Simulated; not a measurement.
Inside a calculation: short-period [001] superlattice in sp3s* tight binding. Values are carried at full precision from step to step, so a last printed digit may differ when a step is redone from the rounded ones.

sp3s* tight binding, nearest neighbours only: anion (a) at 0, cation (c) at a/4 (1,1,1), orbitals s, px, py, pz, s* on each; k in units of 2 pi/a. With phases e_j = exp(i (pi/2) k.n_j) for n = (1,1,1), (1,-1,-1), (-1,1,-1), (-1,-1,1): g0 = (e1+e2+e3+e4)/4, g1 = (e1+e2-e3-e4)/4, g2 = (e1-e2+e3-e4)/4, g3 = (e1-e2-e3+e4)/4. The diagonal holds the levels Esa, Epa, Exa (s*) and Esc, Epc, Exc. Anion-cation block: <sa|sc> = Vss g0; <sa|xc> = Vsapc g1; <xa|sc> = -Vscpa g1; <xa|xc> = Vxx g0; <xa|yc> = <ya|xc> = Vxy g3, <xa|zc> = <za|xc> = Vxy g2, <ya|zc> = <za|yc> = Vxy g1; <s*a|xc> = Vxapc g1; <xa|s*c> = -Vpaxc g1; y and z take g2 and g3 in place of g1; s-s* and s*-s* vanish.

Parameters, chosen for this exercise (A near a published set for InAs, B for GaAs; the strain from their mismatch of about 7 % is left out; the results hold for these values, not for the real material): pA = (-9.56, 0.907, -2.726, 3.731, 7.425, 6.732, -5.622, 1.841, 4.482, 3.034, 5.454, 3.383, 3.902) eV (order Esa, Epa, Esc, Epc, Exa, Exc, Vss, Vxx, Vxy, Vsapc, Vscpa, Vxapc, Vpaxc); pB = (-8.365, 1.038, -2.654, 3.658, 8.59, 6.756, -6.465, 1.957, 5.084, 4.484, 5.793, 4.837, 4.803) eV (the same for B); dEv = 0.22 eV (valence offset: Ev(B) lies this far below Ev(A)); n = 2 (monolayers of A); m = 1 (monolayers of B).

## Band line-up of the two bulk crystals

Edges on the common scale: Ev, the conduction level at Gamma, the minimum on (kx,0,0) for kx from 0.5 to 1, and the level at X.

Edges (eV):
```
crystal,Ev,Gamma,Delta minimum,X
A,0.0000,0.4371,2.2838,2.2838
B,-0.2200,1.3450,1.8145,1.8145
```

For Gamma electrons A is the well, 0.908 eV deep; for X electrons B is, 0.469 eV deep; holes sit in A.

## Shifted levels

Planes alternate anion, cation along [001], a/4 apart; at zero in-plane momentum s, pz, s* form one block. All levels of A are shifted so that its Ev (lower root of [[Epa, Vxx], [Vxx, Epc]]) is 0, and those of B so that its Ev is -dEv. A monolayer is an anion plane and the cation plane above it; an anion between unlike cations takes the mean of the two anion levels; each bond takes the couplings of its cation. Block from an anion to the cation above: U with Vss/2 (s,s), Vsapc/2 (s,z), -Vscpa/2 (z,s), Vxx/2 (z,z), Vxapc/2 (s*,z), -Vpaxc/2 (z,s*); to the cation below: the same with the s-z and s*-z signs reversed. The cell of n + m monolayers is closed with the phase exp(2 pi i q). No spin-orbit coupling. In this block 2 (n + m) levels are filled.

Parameters in the order Esa, Epa, Esc, Epc, Exa, Exc, Vss, Vxx, Vxy, Vsapc, Vscpa, Vxapc, Vpaxc. Find Ev of each set and shift the levels.

Ev before the shift (eV): A -0.0011, B -0.0070

Levels (eV):
```
plane,s,p,s*
anion A,-9.5589,0.9081,7.4261
cation A,-2.7249,3.7321,6.7331
anion B,-8.5780,0.8250,8.3770
cation B,-2.8670,3.4450,6.5430
interface anion,-9.0684,0.8666,7.9016
```

## The matrix for n = 2, m = 1 at q = 0

Planes in the order a1, c1, a2, c2, ...; the A cations come first.

H (eV):
```
,sa1,za1,*a1,sc1,zc1,*c1,sa2,za2,*a2,sc2,zc2,*c2,sa3,za3,*a3,sc3,zc3,*c3
sa1,-9.068,0,0,-2.811,1.517,0,0,0,0,0,0,0,0,0,0,-3.232,-2.242,0
za1,0,0.867,0,-2.727,0.920,-1.951,0,0,0,0,0,0,0,0,0,2.897,0.979,2.401
*a1,0,0,7.902,0,1.692,0,0,0,0,0,0,0,0,0,0,0,-2.418,0
sc1,-2.811,-2.727,0,-2.725,0,0,-2.811,2.727,0,0,0,0,0,0,0,0,0,0
zc1,1.517,0.920,1.692,0,3.732,0,-1.517,0.920,-1.692,0,0,0,0,0,0,0,0,0
*c1,0,-1.951,0,0,0,6.733,0,1.951,0,0,0,0,0,0,0,0,0,0
sa2,0,0,0,-2.811,-1.517,0,-9.559,0,0,-2.811,1.517,0,0,0,0,0,0,0
za2,0,0,0,2.727,0.920,1.951,0,0.908,0,-2.727,0.920,-1.951,0,0,0,0,0,0
*a2,0,0,0,0,-1.692,0,0,0,7.426,0,1.692,0,0,0,0,0,0,0
sc2,0,0,0,0,0,0,-2.811,-2.727,0,-2.725,0,0,-2.811,2.727,0,0,0,0
zc2,0,0,0,0,0,0,1.517,0.920,1.692,0,3.732,0,-1.517,0.920,-1.692,0,0,0
*c2,0,0,0,0,0,0,0,-1.951,0,0,0,6.733,0,1.951,0,0,0,0
sa3,0,0,0,0,0,0,0,0,0,-2.811,-1.517,0,-9.068,0,0,-3.232,2.242,0
za3,0,0,0,0,0,0,0,0,0,2.727,0.920,1.951,0,0.867,0,-2.897,0.979,-2.401
*a3,0,0,0,0,0,0,0,0,0,0,-1.692,0,0,0,7.902,0,2.418,0
sc3,-3.232,2.897,0,0,0,0,0,0,0,0,0,0,-3.232,-2.897,0,-2.867,0,0
zc3,-2.242,0.979,-2.418,0,0,0,0,0,0,0,0,0,2.242,0.979,2.418,0,3.445,0
*c3,0,2.401,0,0,0,0,0,0,0,0,0,0,0,-2.401,0,0,0,6.543
```

## Levels of the small cell

Diagonalise (s, pz, s* block of a cell with n = 2, m = 1; px and py are apart). The lowest 6 levels are filled. Give the share of the cation weight of the lowest empty level that lies on the A cations, c1 and c2.

levels (eV): -12.753  -11.308  -11.112  -5.676  -5.612  -0.076  0.707  2.248  2.488  2.707  2.726  4.599  6.685  7.721  8.700  9.000  9.413  10.320

share on A cations = 0.739

The lowest empty level is number 7, at 0.707 eV.

## Checks

- Cell of two equal monolayers against the bulk levels at Gamma and X: they agree to 1e-10 or better.

Computed by a small Python program: `OMP_NUM_THREADS=1 python calculate.py 1452136 1452137 out.jsonl` (the numbers bound the seed that draws the inputs); one thread of a shared host (Intel(R) Xeon(R) Processor @ 2.30GHz), about 0.5 s for the whole set of steps.
